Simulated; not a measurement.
Six-band k.p model of the valence band of a wurtzite crystal: sweeps and comparisons. A value that a table varies takes the place of the one given here.

At k = 0: E1 = D1c + D2c + Te + Le (pure HH); E2, E3 = Le + u +/- sqrt(u^2 + 2 D3c^2), u = (D1c - D2c + Te)/2, D1c = Dcr, D2c = D3c = Dso/3. The weight of LH in state 2 is fL = (E2 - Le)^2/((E2 - Le)^2 + 2 D3c^2). Relative strengths of transitions to the conduction band: for E perpendicular to c (TE) 1/2, fL/2, (1 - fL)/2; for E along c (TM) 0, 1 - fL, fL, with one momentum element for both directions.

Strain of a c-plane layer: exx = eyy = e_par, ezz = -2 (C13/C33) e_par; Le = D1 ezz + D2 (exx + eyy), Te = D3 ezz + D4 (exx + eyy).

Conduction edge: Ec = (top of the unstrained valence band) + Eg + (a1 + D1) ezz + (a2 + D2)(exx + eyy).
Constants: kB = 8.617333262e-05 eV/K.

Values chosen for the exercise (near those of AlGaN; not measured data):
```
symbol  value   unit  meaning
Dcr     -0.107  eV    crystal-field splitting
Dso     0.0178  eV    spin-orbit splitting
Eg      5.335   eV    direct gap at Gamma from the top of the unstrained valence band
a1      -3.74   eV    gap potential along c
a2      -12.05  eV    gap potential in the plane
D1      -12.76  eV
D2      6.51    eV
D3      8.95    eV
D4      -4.06   eV
C13     106     GPa
C33     364     GPa
T       100     K     temperature
e_par   0.0058        exx = eyy of a c-plane layer
```

## Strain and the order of the valence edges

Edges from the unstrained top. Degree of polarisation (TE - TM)/(TE + TM), each state weighted by exp(E/kT) alone (equal densities of states).

Results:
```
e_par (%)  E1 (meV)  E2 (meV)  E3 (meV)     fL  lowest transition (eV)  polarisation
-2.00        -244.1    -255.5    -410.1  0.997                  5.6085         0.998
-1.50        -208.5    -219.5    -308.2  0.991                  5.5655         0.992
-1.00        -172.9    -181.7    -208.1  0.886                  5.5226         0.845
-0.50        -137.3    -101.4    -150.6  0.030                  5.4438        -0.951
0.00         -101.7       0.0    -114.2  0.005                  5.3350        -0.995
0.50          -66.1     102.0     -78.3  0.002                  5.2256        -0.998
1.00          -30.5     204.2     -42.6  0.001                  5.1161        -0.999
1.50            5.1     306.4      -7.0  0.001                  5.0066        -0.999
2.00           40.7     408.6      28.6  0.000                  4.8970        -1.000
```

How do the results move?

E1 = E2 requires Dcr + Te = 0, which here falls at e_par = -0.80 %, inside the sweep: state 1 is on top for smaller e_par and state 2 beyond. The polarisation goes from +1.00 to -1.00 and changes sign between -1.00 and -0.50 %; the lowest transition moves by -178 meV per 1 % on average.

## Crystal field against spin-orbit coupling

No strain; Dcr is varied.

Results:
```
Dcr (meV)  Dcr/Dso  E1 (meV)  E2 (meV)  E3 (meV)  E1 - E2 (meV)  E1 - E3 (meV)     fL
-47.5        -2.67     -41.6       1.3     -54.7          -42.9           13.2  0.023
-23.7        -1.33     -17.8       2.2     -31.8          -20.0           14.1  0.065
-11.9        -0.67      -6.0       3.3     -21.2           -9.3           15.2  0.136
-5.9         -0.33       0.0       4.4     -16.2           -4.3           16.2  0.212
0.0           0.00       5.9       5.9     -11.9            0.0           17.8  0.333
5.9           0.33      11.8       8.4      -8.4            3.5           20.2  0.499
11.9          0.67      17.8      11.9      -5.9            5.9           23.8  0.667
23.7          1.33      29.6      21.1      -3.3            8.5           33.0  0.863
47.5          2.67      53.4      43.2      -1.6           10.2           55.1  0.964
```

What does this show?

At Dcr = 0 the cubic pattern returns: E1 = E2, E3 lies Dso = 17.8 meV lower and fL = 0.333 (1/3). For large positive Dcr, E1 - E2 tends to 2 Dso/3 = 11.9 meV (last row 10.2) and state 2 turns LH-like; for negative Dcr state 2 rises to the top and turns CH-like (98 % in the first row). In every row the two splittings add up to Dcr + Dso and multiply to (2/3) Dcr Dso.

## What each parameter does

Splittings at k = 0 under the strain, fL and the lowest transition. Each row changes one parameter from the base and keeps the others.

Results:
```
case              E1 - E2 (meV)  E1 - E3 (meV)      fL  lowest transition (eV)
base                    -178.77          12.24  0.0019                  5.2081
D3 = 7.16 eV            -172.73          12.25  0.0021                  5.2081
a2 = -14.46 eV          -178.77          12.24  0.0019                  5.1801
Dso = 0.01424 eV        -179.82           9.73  0.0013                  5.2080
e_par = 0.00696         -194.20          12.21  0.0017                  5.1827
Dcr = -0.1284 eV        -200.13          12.20  0.0016                  5.2080
a1 = -2.992 eV          -178.77          12.24  0.0019                  5.2056
D1 = -10.208 eV         -178.77          12.24  0.0019                  5.2081
D4 = -4.872 eV          -188.17          12.22  0.0018                  5.2081
```

What does this show?

The largest shifts from the base row, up to three for each result and ties (the steps differ in size, so this ranks the rows, not the parameters). E1 - E2 (meV): Dcr -21.36, e_par -15.44, D4 -9.40; unchanged at the printed digits by a2, a1 and D1. E1 - E3 (meV): Dso -2.50, Dcr -0.04, e_par -0.03; unchanged at the printed digits by a2, a1 and D1. fL: Dso -0.0007, Dcr -0.0004, e_par -0.0003; unchanged at the printed digits by a2, a1 and D1. lowest transition (eV): a2 -0.0280, e_par -0.0254, a1 -0.0025; unchanged at the printed digits by D3, D1 and D4. D1 and D2 shift all valence edges and the conduction edge alike, so they drop out of splittings and transitions.

Run: a small program, `OMP_NUM_THREADS=1 python calculate.py 1051122 1051123 out.jsonl`; Intel(R) Xeon(R) Processor @ 2.30GHz, one thread, shared host; about 0.01 s of CPU time with all checks.
